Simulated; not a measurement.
# Monte Carlo simulation of one carrier in a uniform electric field, step by step

A worked calculation. Computed by a small Python program that keeps every step. Command: `OMP_NUM_THREADS=1 python calculate.py 3025301 3025302 out.jsonl mcfl walk`. One thread of a shared host (Intel(R) Xeon(R) Processor @ 2.30GHz), about 3 s of CPU time with the checks. Intermediate numbers are printed to about 6 digits and carried at full precision; extremes and crossings named in words are read from the listed rows.

The force e F acts along +z. Flights end at the constant total rate Gamma; the part of Gamma that the real rates do not fill is self-scattering, which leaves k unchanged. One valley, no impurities and no intervalley scattering.

Inputs (values chosen for the exercise, modelled on InP):

| quantity | value | unit |
|---|---|---|
| effective mass m | 0.0783 | m_0 |
| static permittivity eps_s | 12.5 | - |
| high-frequency permittivity eps_inf | 9.6 | - |
| density rho | 4810 | kg/m^3 |
| sound velocity v_l | 5180 | m/s |
| acoustic deformation potential D_A | 6.3 | eV |
| optical phonon energy hbar w | 42.9 | meV |
| lattice temperature T | 500 | K |
| electric field F | 0.22 | kV/cm |
| energy E_max up to which Gamma must cover the rates | 1 | eV |
| seed of the random numbers | 23337 | - |

Crystal: polar. Band: parabolic.

starting wave vector (1/nm): 0.095  0.21  0.068

Constants: k_B = 1.380649e-23 J/K; e = 1.602176634e-19 C; hbar = 1.054571817e-34 J s; m_0 = 9.1093837015e-31 kg; hbar = 6.582119569e-16 eV s; eps_0 = 8.8541878128e-12 F/m; k_B = 8.617333262e-05 eV/K.

## Total rate Gamma

Parabolic band: E = hbar^2 k^2/(2 m), speed v = hbar k/m, states per spin, volume and energy g(E) = m k/(2 pi^2 hbar^2). Masses are multiplied by m_0 and all formulas are in SI units. Phonon occupation N_q = 1/(exp(hbar w/(k_B T)) - 1). Acoustic deformation potential (elastic, equipartition, absorption and emission together): 1/tau = 2 pi k_B T D_A^2 g(E)/(hbar rho v_l^2). Polar optical, unscreened: W = e^2 w (1/eps_inf - 1/eps_s) m (1 + 2 alpha E') ln|(k + k')/(k - k')| / (4 pi eps_0 hbar^2 k), times N_q for absorption (E' = E + hbar w) and N_q + 1 for emission (E' = E - hbar w > 0), with alpha = 0 for a parabolic band; mean cosine of the angle <cos> = (k^2 + k'^2)/(2 k k') - 1/ln|(k + k')/(k - k')|. Gamma is 1.05 times the largest total rate on the grid E = (j + 1/2) E_max/400, j = 0..399.

largest total rate = 24.0217 1e12/s

energy of the largest rate = 123.75 meV

Gamma = 25.2228 1e12/s

## Flight 1

Random numbers (0.02 to 0.98, from up to 60 sets tried for early real events), one row a flight:
```
       r1      r2      r3      r4
1  0.0472  0.2510  0.8030  0.3834
2  0.5773  0.6361  0.3828  0.7058
3  0.6795  0.1204  0.1511  0.1692
4  0.8426  0.2253  0.5408  0.7041
5  0.9443  0.4261  0.6729  0.1227
6  0.6891  0.9697  0.4412  0.1294
7  0.6497  0.8620  0.3023  0.4692
```

Flight: t = -ln(r1)/Gamma; k_z grows by e F t/hbar; E follows from the band; dz = (E_end - E_start)/(e F). Use row 1 of the random numbers.

flight time t = 121.056 fs

k at the end of the flight (1/nm): 0.095000  0.210000  0.072046

energy at the end = 28.3757 meV

displacement dz = 12.5329 nm

## Scattering event 1

Choice: with cumulative rates in the order acoustic, absorption, emission, the process is the first whose sum exceeds r2 Gamma; if none, self-scattering. Final state: E' = E, E + hbar w or E - hbar w gives k'. Isotropic processes: cos(theta) = 1 - 2 r3 from the z axis, phi = 2 pi r4, k' (sin theta cos phi, sin theta sin phi, cos theta). Polar processes: cos(b) = [1 + xi - (1 + 2 xi)^r3]/xi, xi = 2 k k'/(k - k')^2, b from the old direction n; new direction cos b n + sin b (cos phi e1 + sin phi e2), e1 = (z x n)/|z x n|, e2 = n x e1.

cumulative rates (1e12/s): acoustic 0.25475, absorption 8.65878, emission 8.65878

r2 Gamma = 6.33092 1e12/s

Process chosen: absorption

k after event 1, the start of the next flight (1/nm): 0.217354  -0.208361  0.236271

## Flight 2

Use row 2 of the random numbers.

flight time t = 21.7816 fs

k at the end of the flight (1/nm): 0.217354  -0.208361  0.236999

energy at the end = 71.4433 meV

displacement dz = 7.62069 nm

## Scattering event 2

The formulas are those given above.

cumulative rates (1e12/s): acoustic 0.4042, absorption 8.0503, emission 22.4210

r2 Gamma = 16.0442 1e12/s

Process chosen: emission

k after event 2, the start of the next flight (1/nm): 0.142962  -0.195504  -0.000655

## All printed flights

Drift estimate: sum dz / sum t.

Flights:

| flight | t (fs) | E at the end (meV) | dz (nm) | process | k_x (1/nm) | k_y (1/nm) | k_z (1/nm) |
|---|---|---|---|---|---|---|---|
| 1 | 121.056 | 28.376 | 12.5329 | absorption | 0.217354 | -0.208361 | 0.236271 |
| 2 | 21.782 | 71.443 | 7.6207 | emission | 0.142962 | -0.195504 | -0.000655 |
| 3 | 15.319 | 28.543 | -0.0090 | absorption | 0.264114 | -0.252743 | 0.114846 |
| 4 | 6.790 | 71.469 | 1.1541 | absorption | 0.252612 | -0.369023 | -0.187220 |
| 5 | 2.272 | 114.355 | -0.6288 | emission | 0.347529 | -0.094902 | 0.130636 |
| 6 | 14.763 | 71.518 | 2.8568 | self-scattering | 0.347529 | -0.094902 | 0.131129 |
| 7 | 17.097 | 71.591 | 3.3220 | emission | 0.143747 | -0.171709 | 0.093893 |

drift estimate from these flights = 134864 m/s

1 of the 7 flights end in self-scattering. So few flights say little about the drift velocity: the estimate is noise at this length.

## Low-field mobility from the linear Boltzmann equation

On the grid E_j = (j + 1/2) hbar w/12 up to 20 k_B T + 2 hbar w, solve (sum of rates) l(E) = v(E) + W_abs <cos> l(E + hbar w) + W_em <cos> l(E - hbar w); mu_0 = e sum g v l exp(-E/k_B T)/(3 k_B T sum g exp(-E/k_B T)).

low-field mobility mu_0 = 2485.21 cm^2/(V s)

## Long runs: velocity against field

Each row: 250 carriers from a thermal start, 1600 flights each, the first half discarded, random numbers not printed; the error is the standard error over ten groups; the mean energy is taken at the ends of flights, which sample time evenly. Fields at which more than 0.02 % of the events exceed Gamma are left out.

Monte Carlo results:

| F (kV/cm) | drift velocity (1e5 m/s) | error (1e5 m/s) | mu_0 F (1e5 m/s) | mean energy (meV) | real events (%) |
|---|---|---|---|---|---|
| 0.055 | 0.0037 | 0.013 | 0.013669 | 64.7 | 64.1 |
| 0.110 | 0.0209 | 0.011 | 0.027337 | 64.6 | 64.1 |
| 0.220 | 0.0390 | 0.012 | 0.054675 | 64.7 | 64.1 |
| 0.440 | 0.1030 | 0.013 | 0.109349 | 64.9 | 64.2 |
| 0.880 | 0.2020 | 0.015 | 0.218699 | 65.4 | 64.3 |

At the lowest field the drift velocity is 0.27 +/- 0.95 of the ohmic value mu_0 F, at the highest 0.92 +/- 0.07. The mean energy stays at 65 meV against the parabolic-band thermal value 3 k_B T/2 = 65 meV: the curve ends near the ohmic line. Only 64 to 64 % of the events are real; the rest is the price of a constant Gamma.

Checks made by the program: energy gained in the printed flights against e F dz (relative difference 2e-09).
